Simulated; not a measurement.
# Worked calculation: interface traps by the conductance method, a continuum of levels

Numbers from a small program (`OMP_NUM_THREADS=1 python calculate.py 2030141 2030142 out.jsonl`; about 0.02 s on one thread of a shared Intel Xeon 2.30GHz). Printed values are rounded.

MOS capacitor on an n-type substrate; psi is the band bending, negative in depletion; only majority carriers are counted. The traps exchange electrons with the conduction band; their admittance lies in parallel with Cd, and that pair in series with Cox and Rs. w = 2 pi f.

Inputs (values chosen for the exercise); band and dielectric values close to those of gallium arsenide:

| symbol | value | unit | meaning |
|---|---|---|---|
| T | 300 | K | temperature |
| eps_r | 13.1 |  | relative permittivity |
| Nd | 4.4e16 | cm^-3 | donor density |
| EOT | 3.3 | nm | equivalent oxide thickness |
| ps | -0.205 | V | band bending psi |
| sn | 9.3e-17 | cm^2 | capture cross-section for electrons |
| vth | 4.6e7 | cm/s | thermal velocity |
| Dit | 7.7e10 | cm^-2 eV^-1 | interface trap density |
| Rs | 0 | ohm cm^2 | series resistance times area |
| f | 5700 | Hz | signal frequency |

Constants: q = 1.602176634e-19 C, kB = 1.380649e-23 J/K, Vt = kB T/q, eps0 = 8.8541878128e-14 F/cm where lengths are in cm. Results are converted to the units shown.

## Capacitances and time constant

Cox = 3.9 eps0/EOT, LD = sqrt(eps0 eps_r Vt/(q Nd)), u = psi/Vt, Cd = (eps0 eps_r/(sqrt(2) LD)) |exp(u) - 1|/sqrt(exp(u) - u - 1); ns = Nd exp(u); tau = 1/(sn vth ns), Cit = q Dit (Dit per eV).

Cox = 1046.404 nF/cm^2
Cd = 151.0090 nF/cm^2
ns = 1.583450e13 cm^-3
tau = 1.476233e-5 s
Cit = 12.33676 nF/cm^2

## Parallel conductance and capacitance

With x = w tau: Gp/w = Cit ln(1 + x^2)/(2 x), Cp = Cd + Cit arctan(x)/x.

x = 0.5287005
Gp/w = 2.875794 nF/cm^2
Cp = 162.3574 nF/cm^2

The peak of Gp/w lies at x = 1.98 with the height 0.402 Cit; this frequency gives 0.233 Cit.

## What the bridge reads

Z = Rs + 1/(i w Cox) + 1/(Gp + i w Cp); the bridge reads 1/Z = Gm + i w Cm.

Cm = 140.5552 nF/cm^2
Gm/w = 2.155127 nF/cm^2

## Extraction from the readings

Ignoring Rs: Gp/w = w Cox^2 Gm/[Gm^2 + w^2 (Cox - Cm)^2].

extracted Gp/w = 2.875794 nF/cm^2

With Rs = 0 this returns Gp/w exactly.
